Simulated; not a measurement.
What moves the results: k.p values derived from sp3s* tight binding at Gamma. A value that a table varies takes the place of the one given here.

sp3s* tight binding, nearest neighbours only: anion (a) at 0, cation (c) at a/4 (1,1,1), orbitals s, px, py, pz, s* on each; k in units of 2 pi/a. With phases e_j = exp(i (pi/2) k.n_j) for n = (1,1,1), (1,-1,-1), (-1,1,-1), (-1,-1,1): g0 = (e1+e2+e3+e4)/4, g1 = (e1+e2-e3-e4)/4, g2 = (e1-e2+e3-e4)/4, g3 = (e1-e2-e3+e4)/4. The diagonal holds the levels Esa, Epa, Exa (s*) and Esc, Epc, Exc. Anion-cation block: <sa|sc> = Vss g0; <sa|xc> = Vsapc g1; <xa|sc> = -Vscpa g1; <xa|xc> = Vxx g0; <xa|yc> = <ya|xc> = Vxy g3, <xa|zc> = <za|xc> = Vxy g2, <ya|zc> = <za|yc> = Vxy g1; <s*a|xc> = Vxapc g1; <xa|s*c> = -Vpaxc g1; y and z take g2 and g3 in place of g1; s-s* and s*-s* vanish.

At Gamma the states are two-level mixtures: s-like S+ (upper) and S- (lower) from [[Esa, Vss], [Vss, Esc]], p-like P- (valence) and P+ from [[Epa, Vxx], [Vxx, Epc]], and the bare s* levels. With real k in 1/angstrom and kz = 0, the phase sums over the four bonds are g0 = 1 - (a k/4)^2/2, g1 = i a kx/4, g3 = -(a/4)^2 kx ky to second order. Each mixture is written (anion, cation) with the anion part positive. c = hbar^2/2m0. No spin-orbit coupling.

Recipe: P = (a/4)(sa pc Vsapc + sc pa Vscpa) between an s and a p state ((a/4) pc Vxapc and (a/4) pa Vpaxc for s*), Ep = P^2/c for S+ to P-; m0/m = [-(a/4)^2 sa sc Vss + sum P^2/(E(S+) - E(P))]/c; L = d0 + F, M = d0 + H1, N = dN + F + H1 with d0 = -(a/4)^2 pa pc Vxx, dN = -2 (a/4)^2 pa pc Vxy, F = sum P^2/(E(P-) - E(s)) over the four s-like states, H1 = Q^2/(E(P-) - E(P+)), Q = (a/4) Vxy (pa p'c - pc p'a); g1 = -(L + 2M)/(3c), g2 = -(L - M)/(6c), g3 = -N/(6c).

Constants: hbar^2/2m0 = 3.80998211 eV angstrom^2.

Values chosen for the exercise (near a published set for GaAs, fitted to gaps, whose masses and valley positions are rough; the results hold for these values, not for the real material): a = 5.655 angstrom (lattice constant); Esa = -8.283 eV (s level of the anion); Epa = 1.05 eV (p level of the anion); Esc = -2.618 eV (s level of the cation); Epc = 3.641 eV (p level of the cation); Exa = 8.5 eV (s* level of the anion); Exc = 6.653 eV (s* level of the cation); Vss = -6.362 eV (s-s); Vxx = 1.977 eV (px-px); Vxy = 5.112 eV (px-py); Vsapc = 4.441 eV (s anion, p cation); Vscpa = 5.771 eV (s cation, p anion); Vxapc = 4.773 eV (s* anion, p cation); Vpaxc = 4.774 eV (p anion, s* cation).

## How far the derived k.p bands hold

Couplings:
```
pair,P (eV angstrom),E(first) - E(second) (eV)
S+ to P-,-7.64547,1.53171
S+ to P+,-0.24407,-3.19559
S- to P-,1.40651,-12.39641
s*a to P-,-3.20755,8.51815
s*c to P-,5.93798,6.67115
```

mass = 0.11783 m0

L, M, N (eV angstrom^2): -42.8432  -9.3962  -46.9985

Along [100]: level 5 and level 2 of the full matrix against parabolas c k^2/m and L k^2, and against the two-level form that keeps S+ and the x state of P- exactly, [[EG + (c/m - P^2/EG) k^2, P k], [P k, (L + P^2/EG) k^2]]. Energies from Ev.

Levels (eV):
```
k (1/angstrom),c: full,c: parabola,c: two-level,v: full,v: parabola,v: two-level
0.02,1.5445,1.5446,1.5445,-0.0170,-0.0171,-0.0170
0.04,1.5811,1.5834,1.5813,-0.0662,-0.0685,-0.0664
0.06,1.6372,1.6481,1.6379,-0.1433,-0.1542,-0.1440
0.09,1.7462,1.7936,1.7494,-0.2996,-0.3470,-0.3028
0.12,1.8713,1.9973,1.8800,-0.4909,-0.6169,-0.4996
0.16,2.0444,2.3595,2.0669,-0.7815,-1.0968,-0.8042
0.20,2.2105,2.8251,2.2557,-1.0983,-1.7137,-1.1443
0.30,2.5482,4.4419,2.6953,-1.9499,-3.8559,-2.1093
```

The conduction parabola stays within 10 meV up to k = 0.04 and the two-level form up to 0.12; for the light valence band, 0.04 and 0.12 (1/angstrom, among these rows; a dash would mean not even the first). At 0.2 the errors are +615 and +45 meV for the conduction band. Keeping the strongest coupling exactly removes most of that error; the rest comes from higher bands and from the lattice.

## Gap, Kane energy and mass across compounds

Sets, values chosen for the exercise (angstrom, eV):
```
name,a,Esa,Epa,Esc,Epc,Exa,Exc,Vss,Vxx,Vxy,Vsapc,Vscpa,Vxapc,Vpaxc
GaSb-like,6.102,-7.346,0.858,-3.901,2.919,6.653,5.965,-6.151,1.585,4.12,4.975,4.677,4.973,4.228
GaP-like,5.453,-8.092,1.125,-2.195,4.103,8.537,7.202,-7.448,2.153,5.131,4.274,6.339,4.669,5.079
InAs-like,6.058,-9.516,0.912,-2.715,3.717,7.414,6.759,-5.607,1.835,4.462,3.025,5.428,3.372,3.922
SiC-like,4.361,-8.462,2.123,-4.861,4.333,9.628,9.344,-12.419,3.038,5.918,9.496,9.215,8.732,4.404
Ge-like,5.658,-5.885,1.604,-5.885,1.604,6.406,6.406,-6.798,1.608,4.919,5.485,5.485,5.217,5.217
```

The recipe applied to five sets; the last column is EG m0/(m Ep).

Derived values:
```
name,EG (eV),Ep (eV),m (m0),g1,EG m0/(m Ep)
GaSb-like,0.766,13.55,0.0636,7.95,0.889
GaP-like,2.871,16.18,0.2546,3.60,0.697
InAs-like,0.437,14.44,0.0317,12.71,0.954
SiC-like,5.892,26.82,0.5038,2.61,0.436
Ge-like,0.917,15.80,0.0647,8.70,0.896
```

EG spans a factor 13.5 and Ep only 1.98, so the mass follows the gap: lightest InAs-like, heaviest SiC-like, in the order of EG. The last column would be 1 if the valence band alone set the mass; it runs from 0.44 to 0.95. These are values of the model: k.p work on III-V compounds commonly uses Ep of 20 eV or more, 4 of the five rows lie below that, and a low Ep makes the mass too heavy.

## What each parameter does

The recipe applied anew. Each row changes one parameter from the base and keeps the others.

Results:
```
case,EG (eV),Ep (eV),m (m0),g1,g2,g3
base,1.5317,15.342,0.1178,5.392,1.463,2.056
Vxy = 4.962 eV,1.5317,15.342,0.1178,5.281,1.491,2.039
a = 5.705 angstrom,1.5317,15.615,0.1158,5.488,1.489,2.092
Exa = 8.35 eV,1.5317,15.342,0.1178,5.394,1.464,2.057
Epa = 1.2 eV,1.4164,15.326,0.1077,5.696,1.594,2.197
Exc = 6.803 eV,1.5317,15.342,0.1178,5.382,1.458,2.051
Vpaxc = 4.624 eV,1.5317,15.342,0.1178,5.364,1.449,2.042
Vxx = 2.127 eV,1.6585,15.322,0.1298,4.982,1.353,1.889
```

The largest shifts from the base row, up to three for each result and ties (the steps differ in size, so this ranks the rows, not the parameters). EG (eV): Vxx +0.1268, Epa -0.1153; unchanged at the printed digits by Vxy, a, Exa, Exc and Vpaxc. Ep (eV): a +0.273, Vxx -0.020, Epa -0.016; unchanged at the printed digits by Vxy, Exa, Exc and Vpaxc. m (m0): Vxx +0.0120, Epa -0.0101, a -0.0021; unchanged at the printed digits by Vxy, Exa, Exc and Vpaxc. g1: Vxx -0.411, Epa +0.304, Vxy -0.112. g2: Epa +0.131, Vxx -0.110, Vxy +0.028. g3: Vxx -0.167, Epa +0.141, a +0.037. Exa, Exc and Vpaxc act through the s* states, which enter F alone and leave EG, Ep and m.

A small program: `OMP_NUM_THREADS=1 python calculate.py 1452405 1452406 out.jsonl`; about 0.01 s, one thread, shared Intel(R) Xeon(R) Processor @ 2.30GHz.
